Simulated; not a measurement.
Virtual-crystal alloy A(1-x)B(x) in sp3s* tight binding, step by step. Values are carried at full precision from step to step, so a last printed digit may differ when a step is redone from the rounded ones.

Virtual crystal: a(x) = (1 - x) aA + x aB (Vegard); the six levels are averaged linearly; the seven couplings follow Harrison's rule, V(x) a(x)^2 = (1 - x) V_A aA^2 + x V_B aB^2. No spin-orbit coupling and no disorder. Gaps are measured from the top of the valence band at Gamma; the Delta value is the minimum on (kx,0,0) for kx from 0.5 to 1.

Inputs chosen for the exercise (A near a published set for GaAs, B for AlAs; such sets place X and L only to about 0.5 eV; shifted at random, so the results belong to these values and not to a real crystal):
- aA = 5.649 angstrom (lattice constant of A)
- aB = 5.657 angstrom (of B)
- pA = (-8.375, 1.039, -2.658, 3.68, 8.578, 6.75, -6.457, 1.962, 5.067, 4.467, 5.798, 4.851, 4.817) eV (order Esa, Epa, Esc, Epc, Exa, Exc, Vss, Vxx, Vxy, Vsapc, Vscpa, Vxapc, Vpaxc)
- pB = (-7.539, 0.98, -1.159, 3.575, 7.495, 6.701, -6.68, 1.881, 4.276, 5.126, 5.489, 4.53, 5.002) eV (the same for B)
- x = 0.16 (fraction of B)

## Parameters of the alloy

Form a(x) and the thirteen parameters.

a(x) = 5.6503 angstrom

parameters (eV): Esa -8.2412, Epa 1.0296, Esc -2.4182, Epc 3.6632, Exa 8.4047, Exc 6.7422, Vss -6.4928, Vxx 1.9490, Vxy 4.9401, Vsapc 4.5727, Vscpa 5.7484, Vxapc 4.7995, Vpaxc 4.8467

Against a plain linear average the 1/a^2 rule changes Vss by -0.1 meV and Vxy by -0.3 meV.

## Levels at Gamma

The parameters stand in the order Esa, Epa, Esc, Epc, Exa, Exc, Vss, Vxx, Vxy, Vsapc, Vscpa, Vxapc, Vpaxc. At k = 0 the s levels are the roots of [[Esa, Vss], [Vss, Esc]] and the p levels those of [[Epa, Vxx], [Vxx, Epc]]; the direct gap runs from the lower p root to the lower of the two upper roots.

s roots (eV): [-12.4454, 1.7860]

p roots (eV): [-0.0058, 4.6985]

direct gap = 1.7918 eV

The lowest empty level at Gamma is s-like.

## The Hamiltonian at L

sp3s* tight binding, nearest neighbours only: anion (a) at 0, cation (c) at a/4 (1,1,1), orbitals s, px, py, pz, s* on each; k in units of 2 pi/a. With phases e_j = exp(i (pi/2) k.n_j) for n = (1,1,1), (1,-1,-1), (-1,1,-1), (-1,-1,1): g0 = (e1+e2+e3+e4)/4, g1 = (e1+e2-e3-e4)/4, g2 = (e1-e2+e3-e4)/4, g3 = (e1-e2-e3+e4)/4. The diagonal holds the levels Esa, Epa, Exa (s*) and Esc, Epc, Exc. Anion-cation block: <sa|sc> = Vss g0; <sa|xc> = Vsapc g1; <xa|sc> = -Vscpa g1; <xa|xc> = Vxx g0; <xa|yc> = <ya|xc> = Vxy g3, <xa|zc> = <za|xc> = Vxy g2, <ya|zc> = <za|yc> = Vxy g1; <s*a|xc> = Vxapc g1; <xa|s*c> = -Vpaxc g1; y and z take g2 and g3 in place of g1; s-s* and s*-s* vanish.

k = (1/2,1/2,1/2); parameters in the order Esa, Epa, Esc, Epc, Exa, Exc, Vss, Vxx, Vxy, Vsapc, Vscpa, Vxapc, Vpaxc.

g0, g1, g2, g3: [0.3536-0.3536i, -0.3536+0.3536i, -0.3536+0.3536i, -0.3536+0.3536i]

H (eV), rows sa, xa, ya, za, s*a, sc, xc, yc, zc, s*c and columns alike:
```
[[-8.2412, 0, 0, 0, 0, -2.2955+2.2955i, -1.6167+1.6167i, -1.6167+1.6167i, -1.6167+1.6167i, 0],
 [0, 1.0296, 0, 0, 0, 2.0324-2.0324i, 0.6891-0.6891i, -1.7466+1.7466i, -1.7466+1.7466i, 1.7136-1.7136i],
 [0, 0, 1.0296, 0, 0, 2.0324-2.0324i, -1.7466+1.7466i, 0.6891-0.6891i, -1.7466+1.7466i, 1.7136-1.7136i],
 [0, 0, 0, 1.0296, 0, 2.0324-2.0324i, -1.7466+1.7466i, -1.7466+1.7466i, 0.6891-0.6891i, 1.7136-1.7136i],
 [0, 0, 0, 0, 8.4047, 0, -1.6969+1.6969i, -1.6969+1.6969i, -1.6969+1.6969i, 0],
 [-2.2955-2.2955i, 2.0324+2.0324i, 2.0324+2.0324i, 2.0324+2.0324i, 0, -2.4182, 0, 0, 0, 0],
 [-1.6167-1.6167i, 0.6891+0.6891i, -1.7466-1.7466i, -1.7466-1.7466i, -1.6969-1.6969i, 0, 3.6632, 0, 0, 0],
 [-1.6167-1.6167i, -1.7466-1.7466i, 0.6891+0.6891i, -1.7466-1.7466i, -1.6969-1.6969i, 0, 0, 3.6632, 0, 0],
 [-1.6167-1.6167i, -1.7466-1.7466i, -1.7466-1.7466i, 0.6891+0.6891i, -1.6969-1.6969i, 0, 0, 0, 3.6632, 0],
 [0, 1.7136+1.7136i, 1.7136+1.7136i, 1.7136+1.7136i, 0, 0, 0, 0, 0, 6.7422]]
```

## Levels at L

Diagonalise H; four bands are filled. The top of the valence band is the lower p root at Gamma.

levels (eV): [-10.7561, -6.8371, -1.3413, -1.3413, 1.8527, 3.7381, 6.0341, 6.0341, 9.2888, 11.8938]

gap from the valence top to L = 1.8585 eV

## The three valleys

The same at Gamma, along Delta and at L.

gaps (eV): Gamma 1.7918, Delta 2.0671, L 1.8585

position of the Delta minimum = 1.000 2 pi/a

In this model the alloy is direct, with its lowest valley at Gamma and the next 67 meV above. So small a spacing lies within the error of the model, so its order says little about the real alloy. The bowing from disorder and bond relaxation, left out here, lowers real gaps, by tenths of an eV in badly matched pairs.

## Checks

- Direct gap from the blocks against the full matrix: both 1.79177.

A small program: `OMP_NUM_THREADS=1 python calculate.py 1480581 1480582 out.jsonl`; about 0.1 s, one thread, shared Intel(R) Xeon(R) Processor @ 2.30GHz.
